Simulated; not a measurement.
# Thermodynamics of metal silicides: hull, first phase, silicon consumed, nucleation and stability against SiO2, step by step

A worked calculation. Computed by a small Python program that keeps every step. Command: `OMP_NUM_THREADS=1 python calculate.py 3025712 3025713 out.jsonl silphase walk`. One thread of a shared host (Intel(R) Xeon(R) Processor @ 2.30GHz), about 0.01 s of CPU time with the checks. Intermediate numbers are printed to about 5 digits and carried at full precision; extremes and crossings named in words are read from the listed rows.

Entropies of formation of the solids are neglected, so heats stand for free energies. Si fractions: M2Si 0.3333, MSi 0.5000, MSi2 0.6667.

Inputs (values chosen for the exercise, of the order of those of nickel silicides for heats and volumes only):
```
quantity                                      value          unit
heat of formation of M2Si                     -46.3  kJ/mol atoms
heat of formation of MSi                      -41.6  kJ/mol atoms
heat of formation of MSi2                     -29.7  kJ/mol atoms
molar volume of M                              6.59      cm^3/mol
molar volume of Si                            12.06      cm^3/mol
Si fraction x_e at the lowest liquidus         0.54             -
metal thickness t                                27            nm
silicon available t_Si                           14            nm
change of interface energy gamma               0.12         J/m^2
temperature T                                   625             K
dG of SiO2 at 900 K per mole of O2             -750        kJ/mol
dG of the oxide of M at 900 K per mole of O2   -319        kJ/mol
```

Phases: M2Si, MSi, MSi2.

volumes of the three phases per mole of M (cm^3/mol): 9.97  14.7  23.4

resistivities of the three phases (microohm cm): 30  12  16

Constants: e = 1.602176634e-19 C; k_B = 8.617333262e-05 eV/K.

## Which phases are stable

A phase is stable if it lies below every straight line between a phase on its left and one on its right (M and Si at zero). Distance = its heat less the lowest such line, negative for a stable phase.

distance to the lowest tie line (kJ/mol atoms): M2Si -18.567, MSi -3.600, MSi2 -1.967

All three are stable.

## First phase

Effective heat of formation: at the interface the mixture has the Si fraction x_e; the limiting element scales the heat, H_eff = H x_e/x if x_e < x, H (1 - x_e)/(1 - x) otherwise. The rule names the most negative as the first phase; its restriction to congruently melting phases is left out here.

H_eff (kJ/mol atoms): M2Si -31.947, MSi -38.272, MSi2 -24.057

most negative H_eff = -38.272 kJ/mol atoms

The rule picks MSi, ahead of M2Si by 6.3 kJ/mol; it is not the phase with the most negative heat itself. The rule is empirical and ignores nucleation barriers.

## Thickness, silicon consumed, volume change, sheet resistance

Per phase M_a Si_b, for ample silicon (not limited to t_Si): silicide thickness = t V/V_M; silicon consumed = t (b/a) V_Si/V_M; net volume change = V/(V_M + (b/a) V_Si) - 1; the top surface lies (silicide thickness - silicon consumed) above the old interface; sheet resistance = resistivity/thickness.

Films:
```
phase  thickness (nm)  Si consumed (nm)  volume change (%)  top above old interface (nm)  sheet resistance (ohm)
M2Si           40.848            24.706            -20.998                        16.143                  7.3443
MSi            60.228            49.411            -21.180                        10.816                  1.9924
MSi2           95.873            98.822            -23.803                        -2.950                  1.6689
```

silicon consumed by MSi = 49.411 nm

sheet resistance of MSi = 1.9924 ohm

For a given sheet resistance the silicon consumed goes as resistivity x (b/a)/V: M2Si 1.50, MSi 0.816, MSi2 1.37. It is least for MSi, which matters on shallow junctions and thin silicon. All three reactions shrink the total volume.

## End state on a thin silicon layer

Overall Si fraction x0 = (t_Si/V_Si)/(t_Si/V_Si + t/V_M). In equilibrium the two stable phases that bracket x0 share the atoms by the lever rule.

overall Si fraction x0 = 0.22078

End state: M + M2Si

share of atoms in the Si-richer phase = 0.66234

## Nucleation of MSi2 from MSi and Si

Where free silicon remains, MSi + Si -> MSi2 gains dH = 3 H(MSi2) - 2 H(MSi) per mole of M; per volume dG = |dH|/V(MSi2); r* = 2 gamma/dG, W* = 16 pi gamma^3/(3 dG^2). For comparison the same with MSi forming from the elements, 2 |H(MSi)|/V(MSi).

dH of the reaction = -5.9 kJ/mol M

driving force = 0.25214 kJ/cm^3

critical radius = 0.95186 nm

barrier W* = 2.8426 eV

W*/(k_B T) = 52.778

barrier for MSi from the elements = 0.0056412 eV

The barrier is 500 times that of MSi from the elements, since little energy is left to gain: nucleation may then delay this step to a higher temperature.

## Metal on SiO2

Per mole of O2: M + SiO2 -> oxide of M + (1/b) M_a Si_b has dG = G(oxide of M) - G(SiO2) + ((a + b)/b) H for each silicide; without silicide the last term is absent.

dG without silicide = 431 kJ/mol O2

dG with silicide (kJ/mol O2): M2Si 292.10, MSi 347.80, MSi2 386.45

lowest dG = 292.1 kJ/mol O2

The metal is stable on SiO2 (a tie line joins them), which helps in self-aligned silicide steps; adhesion to the oxide is then often poor.

## First phase against the interface composition

The formulas are those given above.

H_eff (kJ/mol atoms):
```
x_e       M2Si      MSi     MSi2  first phase
0.10  -13.8900   -8.320   -4.455         M2Si
0.20  -27.7800  -16.640   -8.910         M2Si
0.30  -41.6700  -24.960  -13.365         M2Si
0.36  -44.4480  -29.952  -16.038         M2Si
0.42  -40.2810  -34.944  -18.711         M2Si
0.48  -36.1140  -39.936  -21.384          MSi
0.54  -31.9470  -38.272  -24.057          MSi
0.60  -27.7800  -33.280  -26.730          MSi
0.66  -23.6130  -28.288  -29.403         MSi2
0.75  -17.3625  -20.800  -22.275         MSi2
```

Each phase is a triangle with its apex at its own composition. In order of x_e the first phase is M2Si, then MSi, then MSi2. On either side of all three the ranking is that of H/x (Si-poor) or H/(1 - x) (Si-rich).

Checks made by the program: conservation of silicon atoms (relative difference below 1e-10).
